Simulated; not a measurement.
# From one set of inputs to another, one input at a time

Model: crystal pulling from the melt: segregation, interface stability, heat balance and point-defect regime. Computed by a small Python program. Command: `OMP_NUM_THREADS=1 python calculate.py 3022395 3022396 out.jsonl pull ladder`. One thread of a shared host (Intel(R) Xeon(R) Processor @ 2.30GHz), about 0.04 s of CPU time with the checks.

A dilute solute; steady pulling with a flat interface unless it is found unstable.

The inputs printed are set A. Set A is modelled on gallium in silicon; the values taken over come from a set modelled on germanium in silicon. Inputs not listed in the table keep their values of set A, so the rows need not describe a real material.

Inputs (values chosen for the exercise, modelled on gallium in silicon):
```
quantity,value,unit
equilibrium coefficient k0,0.0082,-
initial melt concentration C0,9.4e+18,1/cm^3
diffusivity in the melt D,0.00019,cm^2/s
kinematic viscosity nu,0.0027,cm^2/s
crystal rotation,2,rpm
pull rate V,1,mm/min
gradient in the melt G_L,3.8,K/cm
solid conductivity k_S,24.2,W/(m K)
melt conductivity k_L,60.3,W/(m K)
latent heat per volume L,4110,J/cm^3
melting point T_m,1685,K
interface energy gamma,0.43,J/m^2
frozen fraction g,0.67,-
critical ratio xi_c,0.12,mm^2/(min K)
```

Loss from the melt surface: none.

Constants: k_B = 1.380649e-23 J/K.

Method:
- delta = 1.61 D^(1/3) nu^(1/6) omega^(-1/2), omega = 2 pi rpm/60; k_eff = k0/[k0 + (1 - k0) exp(-V delta/D)] (Burton, Prim and Slichter); the melt at the interface is enriched by k_eff/k0.
- Axial profile: C_s = k_eff C0 (1 - g)^(k_eff - 1); bulk melt C_L = C_s/k_eff. Usable fraction: the g at which C_s has changed by 30 % from its first value (0.99 at most).
- k_S G_S = k_L G_L + L V; the largest rate for this G_S, with G_L = 0, is k_S G_S/L. Voronkov: the crystal grows vacancy-rich if V/G_S > xi_c and interstitial-rich if below; at fixed G_L the neutral rate solves V = xi_c G_S(V).
- Liquidus slope per concentration (van 't Hoff): |m| = k_B T_m^2 (1 - k0)/L. Solute gradient at the interface: G_C = (V/D) C_s (1 - k0)/k0. Constitutional supercooling sets in when |m| G_C > G_L. Critical C_s from the equality.
- Mullins-Sekerka for a thick solute layer: a ripple of wave number w grows if S(w) = -Gam w^2 - G* + |m| G_C (w* - V/D)/(w* - (1 - k0) V/D) > 0, Gam = gamma T_m/L, G* = (k_S G_S + k_L G_L)/(k_S + k_L), w* = V/(2D) + sqrt((V/(2D))^2 + w^2).
- The critical C_s is that at which the maximum of S over w is zero.

Each row keeps all changes above it:
```
input moved,from,to,"critical C_s, Mullins-Sekerka (1/cm^3)",V/G_S (mm^2/(min K)),usable fraction
set A,-,-,1.353e+18,0.2647,0.2340
initial melt concentration C0 (1/cm^3),9.4e+18,2.8e+17,1.353e+18,0.2647,0.2340
crystal rotation (rpm),2,8,1.353e+18,0.2647,0.2331
frozen fraction g,0.67,0.41,1.353e+18,0.2647,0.2331
interface energy gamma (J/m^2),0.43,0.45,1.353e+18,0.2647,0.2331
gradient in the melt G_L (K/cm),3.8,12,2.522e+18,0.1718,0.2331
melt conductivity k_L (W/(m K)),60.3,55.4,2.530e+18,0.1793,0.2331
kinematic viscosity nu (cm^2/s),0.0027,0.0039,2.530e+18,0.1793,0.2331
```

Where does the difference come from?

Critical C_s, Mullins-Sekerka goes from 1.35e18 to 2.53e18, a factor 1.87 in all. The largest single move comes from gradient in the melt G_L (a factor 1.86). V/G_S goes from 0.265 to 0.179, a factor 0.677 in all. The largest single move comes from gradient in the melt G_L (a factor 0.649). Usable fraction goes from 0.234 to 0.233, a factor 0.9963 in all. The largest single move comes from crystal rotation (a factor 0.9961). The single moves hold for this order of the switches; the total does not depend on the order.

Caution (all rows): the onset wavelength exceeds the stirred boundary layer, so flow cuts off the solute field assumed in this theory.

Extremes, crossings and ranges named in words are read from the listed rows.
